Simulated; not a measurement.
# Changing the activity of metal 1 in an alloy

Model: Ellingham lines: oxide stability, oxygen pressures, gas ratios and reactions at interfaces. Computed by a small Python program. Command: `OMP_NUM_THREADS=1 python calculate.py 3020041 3020042 out.jsonl elling sweep`. One thread of a shared host (Intel(R) Xeon(R) Processor @ 2.30GHz), about 0.01 s of CPU time with the checks.

dG = dH - T dS with constant dH and dS, pure solids at unit activity unless said otherwise, pressures in bar. The gas reaction is 2 H2 + O2 -> 2 H2O. Melting, changes of phase, lower oxides and carbides, which would bend or add lines, are left out.

Inputs (values chosen for the exercise, modelled on Ta2O5 (oxide 1) and TiO2 (oxide 2)):
```
quantity                           value       unit
dH of oxide 1                     -813.2  kJ/mol O2
dS of oxide 1                       -168  J/(mol K)
dH of oxide 2                     -939.8  kJ/mol O2
dS of oxide 2                       -176  J/(mol K)
metal atoms per O2 in oxide 1, n     0.8          -
temperature T                        625          K
```

Reactions per mole of O2: 4/5 Ta + O2 -> oxide 1; Ti + O2 -> oxide 2.

Constants: R = 8.314462618 J/(mol K).

Method. dG = dH - T dS; metal and oxide coexist at log10 p(O2) = dG/(R T ln 10). Metal 2 + oxide 1 -> metal 1 + oxide 2 has dG_x = dG_2 - dG_1 per mole of O2 moved. With metal 1 dissolved at activity a the reaction gains n R T ln a; it is at equilibrium for log10 a* = -dG_x/(n R T ln 10). The lines cross at T_x = (dH_2 - dH_1)/(dS_2 - dS_1).

One run for each value:
```
activity of metal 1 in an alloy  dG_x at the activity a (kJ/mol O2)  dG_x, pure metals (kJ/mol O2)
1.00e-08                                                    -198.18                         -121.6
1.00e-07                                                    -188.61                         -121.6
1.00e-06                                                    -179.03                         -121.6
1.00e-05                                                    -169.46                         -121.6
1.00e-04                                                    -159.89                         -121.6
1.00e-03                                                    -150.32                         -121.6
1.00e-02                                                    -140.74                         -121.6
1.00e-01                                                    -131.17                         -121.6
1.00e+00                                                    -121.60                         -121.6
```

Describe and explain the trends.

Over the rows, dG_x at the activity a (kJ/mol O2) rises from -198 to -122; dG_x, pure metals (kJ/mol O2) does not change. dG_x falls by n R T ln 10 = 9.572 kJ for each decade of dilution; it is negative already for the pure metal.

Extremes, crossings and ranges named in words are read from the listed rows.
